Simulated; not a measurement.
Changing the donor density N: Schottky barrier with interface states (Cowley-Sze model), image lowering and contact resistance. Computed by a small Python program. Command: `OMP_NUM_THREADS=1 python calculate.py 3031968 3031969 out.jsonl pinning sweep`. One thread of a shared host (Intel(R) Xeon(R) Processor @ 2.30GHz), about 0.03 s of CPU time with the checks.

An n-type semiconductor under a metal. The barrier lies between the Schottky-Mott limit phi_M - chi and the Bardeen limit E_g - E_n, E_n being the neutrality level of the interface states; the space-charge term of the full Cowley-Sze expression is left out.

Inputs (values chosen for the exercise, with gap, mass and screening modelled on InP): gap E_g = 1.37 eV; electron affinity chi = 4.34 eV; metal work function phi_M = 4.91 eV; neutrality level E_n above the valence band = 0.448 eV; optical dielectric constant eps_opt = 9.64; dielectric constant eps_s = 12; electron mass m_e = 0.0807 m_0; valleys M_c = 1; temperature T = 200 K; reverse bias V_r = 2.2 V.

Pinning factor from: Moench relation.

Constants: k_B = 8.617333262e-05 eV/K; m_0 = 9.1093837015e-31 kg; k_B = 1.380649e-23 J/K; h = 6.62607015e-34 J s; eps_0 = 8.8541878128e-12 F/m; e = 1.602176634e-19 C; hbar = 1.054571817e-34 J s.

Method:
- S = 1/(1 + 0.1 (eps_opt - 1)^2), an empirical relation for metal-induced gap states.
- phi_B = S (phi_M - chi) + (1 - S)(E_g - E_n); the hole barrier is E_g - phi_B.
- N_c = 2 M_c (2 pi m_e k_B T/h^2)^(3/2); xi = E_c - E_F solves N = N_c F_1/2(-xi/k_B T) (bisection; full ionisation).
- F_1/2(eta) = (2/sqrt(pi)) int_0^infinity sqrt(x)/(1 + exp(x - eta)) dx, by the trapezoid rule in t = sqrt(x) with step 0.02 up to t = 12 (for eta < -12 by exp(eta) - exp(2 eta)/2^(3/2)).
- V_bi = phi_B - xi; W = sqrt(2 eps_s eps_0 (V_bi + V_r - k_B T/e)/(e N)); field at the metal E_m = e N W/(eps_s eps_0); image lowering sqrt(e E_m/(4 pi eps_s eps_0)).
- A* = 4 pi e m_e M_c k_B^2/h^3 (a simple valley count); J_s = A* T^2 exp(-phi/k_B T).
- J_0 uses phi_B; the reverse current uses phi_B less the image lowering, times 1 - exp(-V_r/k_B T).
- E_00 = (e hbar/2) sqrt(N/(m_e eps_s eps_0)), E_0 = E_00 coth(E_00/k_B T); scaling form of the contact resistivity rho_c = (k_B/(e A* T)) exp(phi_B/E_0), which is the thermionic result when E_00 << k_B T and keeps only the leading exponential of tunnelling when E_00 >> k_B T; image lowering is left out of it.

One run for each value; columns: (1) donor density N (cm^-3); (2) depletion width W (nm); (3) image lowering (eV); (4) contact resistivity rho_c (ohm cm^2); (5) E_00/k_B T; (6) thermionic reverse current (A/cm^2):
```
(1)          (2)      (3)         (4)     (5)         (6)
1.00e+15  1982.8  0.01894  6.6732e+14  0.0346  7.5948e-17
5.00e+15   890.9  0.02839  6.1515e+14  0.0774  1.3141e-16
2.00e+16   447.2  0.04023  4.5460e+14  0.1548  2.6121e-16
5.00e+17    90.4  0.09044  1.8066e+11  0.7741  4.8097e-15
3.00e+18    37.3  0.14238  6.7980e+03  1.8961  9.7954e-14
1.00e+19    20.8  0.19415  1.1061e-01  3.4618  1.9748e-12
6.00e+19     9.1  0.31451  1.8366e-05  8.4795  2.1310e-09
```

Give the missing row, donor density N (cm^-3) = 1.00e+17.

Computed row; columns: (1) donor density N (cm^-3); (2) depletion width W (nm); (3) image lowering (eV); (4) contact resistivity rho_c (ohm cm^2); (5) E_00/k_B T; (6) thermionic reverse current (A/cm^2):
```
(1)         (2)      (3)         (4)     (5)         (6)
1.00e+17  201.0  0.06030  9.7159e+13  0.3462  8.3719e-16
```

Interpolating between the two neighbouring rows (the first column on a logarithmic scale, the others too where they are positive) misses most in contact resistivity rho_c (ohm cm^2), by 91 %. Over the rows, depletion width W (nm) falls from 1980 to 9.11 (exponent d ln y / d ln x -0.50 between the first rows and -0.46 between the last); image lowering (eV) rises from 0.0189 to 0.315 (exponent d ln y / d ln x 0.25 between the first rows and 0.27 between the last); contact resistivity rho_c (ohm cm^2) falls from 6.67e14 to 1.84e-5 (exponent d ln y / d ln x -0.051 between the first rows and -4.9 between the last). The exponent of depletion width W stays between -0.50 and -0.46, near -0.50: W goes as N^(-1/2). The exponent of image lowering stays between 0.25 and 0.27, near 0.25: the lowering goes as the root of the field, N^(1/4).  Left out: 3.00e20 (the doping is far beyond the parabolic band model).

Caution (rows 1.00e15, 5.00e15, 2.00e16, 1.00e17): so small an emission current is nominal: generation, tunnelling and edge leakage set the real one. Caution (rows 1.00e17, 5.00e17, 3.00e18, 1.00e19, 6.00e19): E_00 = (e hbar/2) sqrt(N/(m_e eps_s eps_0)) is above 0.3 k_B T, so tunnelling through the barrier adds to the thermionic currents, most of all under reverse bias. Caution (rows 5.00e17, 3.00e18, 1.00e19, 6.00e19): the field is near breakdown. Caution (rows 5.00e17, 3.00e18, 1.00e19, 6.00e19): the semiconductor is degenerate: the k_B T/e term in W and the parabolic band are then rough. Caution (rows 5.00e17, 3.00e18, 1.00e19, 6.00e19): outside the thermionic regime the prefactor of rho_c is only an order-of-magnitude estimate. Caution (rows 3.00e18, 1.00e19, 6.00e19): the field is near or above breakdown for such a gap, so avalanche or tunnelling current would take over. Caution (rows 6.00e19): the image lowering is a large part of the barrier, so these depletion and emission formulas are rough.

Extremes, crossings and ranges named in words are read from the listed rows.
